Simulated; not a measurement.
Worked calculation: sublimation growth of silicon carbide: vapour species, transport through an inert gas, growth rate and heat balance. Computed by a small Python program that keeps every step. Command: `OMP_NUM_THREADS=1 python calculate.py 3121176 3121177 out.jsonl pvt walk`. One thread of a shared host (Intel(R) Xeon(R) Processor @ 2.30GHz), about 0.01 s of CPU time with the checks. Intermediate numbers are printed to about 6 digits and carried at full precision; extremes and crossings named in words are read from the listed rows.

One-dimensional transport from source to seed; both surfaces are in equilibrium with SiC and carbon. Silicon is in excess in the vapour, so the carbon flux sets the growth. Molar volume of SiC 12.47 cm^3/mol; masses 28.09, 68.18 and 52.11 g/mol for Si, Si2C and SiC2.

Inputs (values chosen for the exercise, of the order of those over SiC in contact with graphite): A(Si) = 12.81; B(Si) = 27540 K; A(Si2C) = 14.95; B(Si2C) = 34220 K; A(SiC2) = 15.11; B(SiC2) = 34020 K; seed temperature T = 2590 K; source less seed temperature = 77 K; gap L = 1.9 cm; inert gas pressure p = 1100 Pa; diffusivity at 273 K and 1e5 Pa = 0.087 cm^2/s; temperature exponent of D = 1.66; sticking coefficient alpha = 1; thermal conductivity of the crystal = 0.2 W/(cm K); heat released per mole of SiC = 612 kJ/mol; boule length = 2 cm.

Constants: k_B = 1.380649e-23 J/K; u = 1.6605390666e-27 kg; N_A = 6.02214076e+23 1/mol.

## Vapour at seed and source

log10(p_i/Pa) = A_i - B_i/T. Si/C = (p_Si + 2 p_Si2C + p_SiC2)/(p_Si2C + 2 p_SiC2); the carbon carried is p_Si2C + 2 p_SiC2.

pressures at the seed (Pa): Si 150.243, Si2C 54.657, SiC2 94.377

pressures at the source (Pa): Si 304.643, Si2C 131.554, SiC2 225.993

Si/C in the vapour at the seed = 1.45406

total at the source = 662.189 Pa

ratio of carbon carried, source over seed = 2.39735

Si is the main species at the seed. Caution: the vapour is not dilute in the inert gas, so convective (Stefan) flow, left out here, raises the flux.

## Transport and growth rate

D = D0 (T_m/273)^n (1e5/p) at the mean temperature T_m. Flux of species i: J_i = (p_source - p_seed)/(R_d + R_i), R_d = k_B T_m L/D, R_i = 2 sqrt(2 pi m_i k_B T_m)/alpha for the two surfaces. Growth rate = (J_Si2C + 2 J_SiC2) V_m/N_A. Excess silicon = (J_Si + 2 J_Si2C + J_SiC2)/(J_Si2C + 2 J_SiC2) - 1.

D = 339.478 cm^2/s

R_d/R_i for SiC2 = 72.2990

fluxes (1/(cm^2 s)): Si 7.52531e+17, Si2C 3.72700e+17, SiC2 6.39161e+17

growth rate = 1.23075 mm/h

excess silicon per SiC grown = 0.294406

time for the boule at this rate = 16.2502 h

Diffusion through the gas limits the rate. These fluxes carry 0.29 silicon atoms per SiC beyond what growth needs; they must escape or react with the walls, and the source is left rich in carbon.

## Self-heating of the growth face

The heat of growth q = rate x heat/V_m must flow back through the boule and raises its face by q h/k. With the back of the boule held at T, the face sits at T + x where x = q(T + x, dT - x) h/k; other heat flows are left out.

heat of growth at the first rate = 1.67785 W/cm^2

rise of the face x = 14.5853 K

rate with self-heating = 1.06987 mm/h

loss of rate = 13.0715 %

## Pressure as the throttle

The formulas are those given above.

Against the inert gas pressure:
```
p (Pa)   D (cm^2/s)  R_d/R_i for SiC2  rate (mm/h)
10      3.73426e+04       6.57264e-01  5.34757e+01
30      1.24475e+04       1.97179e+00  3.00529e+01
100     3.73426e+03       6.57264e+00  1.18681e+01
300     1.24475e+03       1.97179e+01  4.34948e+00
1000    3.73426e+02       6.57264e+01  1.35192e+00
3000    1.24475e+02       1.97179e+02  4.55336e-01
10000   3.73426e+01       6.57264e+02  1.37101e-01
30000   1.24475e+01       1.97179e+03  4.57481e-02
80000   4.66782e+00       5.25811e+03  1.71611e-02
```

The exponent d ln(rate)/d ln p is -0.52 between the first rows and -1.00 between the last; R_d equals R_i at p = 15 Pa. At 8e4 Pa the rate is 0.013 of that at 1000 Pa, which is why a high pressure can hold growth back during heat-up. Rows with p below a few times 660 Pa, the vapour pressure of the source, are outside the dilute model.

Checks made by the program: small-dT limit of the rate against the derivative of the pressures (relative difference 5e-06).
